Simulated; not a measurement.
# Leakage through a gate insulator: direct, Fowler-Nordheim, trap-assisted and Poole-Frenkel currents, step by step

A worked calculation. Computed by a small Python program that keeps every step. Command: `OMP_NUM_THREADS=1 python calculate.py 3005225 3005226 out.jsonl oxideleak walk`. One thread of a shared host (Intel(R) Xeon(R) Processor @ 2.30GHz), about 0.01 s of CPU time with the checks. Intermediate numbers are printed to about 7 digits and carried at full precision; extremes and crossings named in words are read from the listed rows.

Electrons enter from the cathode Fermi level at x = 0; the conduction band of the insulator lies phi_b - e F x above it, F = V/t. WKB exponents use a parabolic band with mass m.

Inputs (values chosen for the exercise, with an insulator like SiO2): thickness t = 2 nm; barrier phi_b = 3.03 eV; tunnelling mass m = 0.44 m_0; static constant eps_ox = 3.76; optical constant eps_opt = 2.07; voltage across the insulator V = 0.32 V; trap depth phi_t = 2.3 eV; trap density N_t = 1e+19 cm^-3; attempt rate nu_0 = 1e+13 1/s; activation of capture E_a = 0.28 eV; temperature T = 350 K.

Constants: hbar^2/(2 m_0) = 3.80998212 eV angstrom^2; e = 1.602176634e-19 C; hbar = 1.054571817e-34 J s; k_B = 8.617333262e-05 eV/K; eps_0 = 8.8541878128e-12 F/m.

## Field and tunnelling without traps

For a level a distance phi(x) below the band, the WKB exponent is 2 int kappa dx with kappa = sqrt(m phi/(hbar^2/2m_0)); for a linear barrier from phi_1 down to phi_2 = max(phi_1 - e F d, 0) it is G = (4/3) sqrt(m/(hbar^2/2m_0)) (phi_1^(3/2) - phi_2^(3/2))/(e F). J_tun = e^3 F^2/(16 pi^2 hbar m phi_b) x exp(-G) / [1 - sqrt(phi_2/phi_b)]^2 with the free-electron mass in the cathode (m in m_0), phi_2 = max(phi_b - e V, 0): direct tunnelling for e V < phi_b, Fowler-Nordheim above. Image forces, back-flow and the limit on supply are left out, so J_tun is overstated below about 0.5 V. Equivalent oxide thickness = 3.9 t/eps_ox.

field F = 1.6 MV/cm

equivalent oxide thickness = 2.074468 nm

WKB exponent G = 23.02552

tunnelling current J_tun = 0.1004981 A/cm^2

The barrier is a trapezoid: direct tunnelling. Caution: at so low a voltage the back-flow from the anode and the carrier supply, left out of this formula, matter.

## One trap at several depths

A trap at depth x lies phi_t below the band. Capture: tunnel at the cathode Fermi level from 0 to x (G_in from phi_1 = phi_b), rate nu_0 exp(-G_in - E_c/k_B T) with E_c = E_a + max(phi_b - phi_t - e F x, 0), the last term being the height of the trap above the cathode Fermi level. Emission: tunnel from the trap level to the anode (G_out from phi_1 = phi_t over t - x), rate nu_0 exp(-G_out - E_a/k_B T). Re-emission to the cathode follows from detailed balance, rate_back = rate_in exp(dE/k_B T) with dE = phi_b - phi_t - e F x. Each trap passes R = rate_in rate_out/(rate_in + rate_back + rate_out) electrons per second; filling from the anode is left out. Depths: t times 0.08, 0.2, 0.32, 0.44, 0.56, 0.68, 0.8 and 0.92, rounded to 0.01 nm.

Rates:
```
x (nm)      G_in     G_out  E_c (eV)  rate in (1/s)  rate back (1/s)  rate out (1/s)       R (1/s)
0.16     1.88893  18.34551    0.9844   1.011371e-02     1.405479e+08    1.001896e+01  7.209565e-10
0.40     4.70726  16.02440    0.9460   2.157051e-03     8.391477e+06    1.020628e+02  2.623520e-08
0.64     7.50741  13.68139    0.9076   4.684985e-04     5.102118e+05    1.062738e+03  9.738238e-07
0.88    10.28925  11.31667    0.8692   1.036348e-04     3.159454e+04    1.130865e+04  2.731661e-05
1.12    13.05267   8.93044    0.8308   2.335097e-05     1.992855e+03    1.229520e+05  2.297852e-05
1.36    15.79753   6.52290    0.7924   5.359943e-06     1.280547e+02    1.365579e+06  5.359440e-06
1.60    18.52373   4.09424    0.7540   1.253505e-06     8.383507e+00    1.549080e+07  1.253505e-06
1.84    21.23111   1.64462    0.7156   2.987162e-07     5.592715e-01    1.794431e+08  2.987162e-07
```

The most effective of these traps sits at 0.88 nm, 44 % of the way; where rate back exceeds rate out, re-emission drains the trap, and elsewhere the slower forward step limits R.

## Trap-assisted current

J_TAT = e N_t int_0^t R dx by the midpoint rule on 400 intervals; the most effective depth is the midpoint with the largest R, rounded to 0.01 nm.

trap-assisted current J_TAT = 2.294108e-12 A/cm^2

most effective depth = 0.97 nm

## Poole-Frenkel bound

Poole-Frenkel emission over the lowered barrier of a charged trap: lowering sqrt(e F/(pi eps_opt eps_0)); J_PF = e N_t^(2/3) nu_0 exp(-(phi_t - lowering)/k_B T), one sheet of traps emitting with supply unlimited (an upper bound).

barrier lowering = 0.6672379 eV

Poole-Frenkel bound J_PF = 2.294234e-17 A/cm^2

Caution: the film is too thin for the Poole-Frenkel picture (the lowering is a large part of the whole drop, or the traps are further apart than the film is thick), so J_PF is only nominal.

## Total without and with traps

J = J_tun + J_TAT (the Poole-Frenkel bound is not added); the ratio J/J_tun is the excess that stress-made traps add.

total current J = 0.1004981 A/cm^2

J/J_tun = 1

## Against voltage

The formulas are those given above.

Currents:
```
V (V)  F (MV/cm)  J_tun (A/cm^2)  J_TAT (A/cm^2)  best depth (nm)
0.24        1.20        0.086753    5.625542e-13             0.96
0.48        2.40        0.135374    4.765508e-11             1.00
0.73        3.65        0.217934    1.828255e-08             2.00
0.98        4.90        0.355859    2.624582e-06             1.49
1.22        6.10        0.578290    4.884479e-05             1.20
1.46        7.30        0.955101    2.923464e-04             1.00
1.71        8.55        1.642364    7.093292e-04             0.92
1.96        9.80        2.888815    1.134951e-03             0.89
2.20       11.00        5.091321    1.553585e-03             0.88
```

Tunnelling without traps rules in every row. Over the range J_tun grows by 1.8 decades and J_TAT by 9.4. The highest rows may lie beyond breakdown. Below about 0.5 V the formula for J_tun, which has no back-flow, overstates the current.

## Against thickness at fixed field

The formulas are those given above.

Currents:
```
t (nm)  V (V)  J_tun (A/cm^2)  J_TAT (A/cm^2)
1.2     0.192    2.446549e+03    2.282819e-11
1.6     0.256    1.432276e+01    7.220862e-12
2.2     0.352    8.869636e-03    1.298030e-12
3.0     0.480    7.087366e-07    1.371757e-13
4.0     0.640    8.880227e-12    8.889918e-15
5.5     0.880    9.558650e-19    1.713512e-16
7.5     1.200    2.259643e-27    1.189166e-18
10.0    1.600    4.400649e-37    1.840066e-21
```

Between the first rows J_tun falls by 5.58 decades per nm. J_TAT overtakes J_tun between 4 and 5.5 nm. Below about 0.5 V the formula for J_tun, which has no back-flow, overstates the current.

Checks made by the program: the WKB exponent by quadrature (relative difference below 1e-10); the integral with twice the points (relative difference 4e-08).
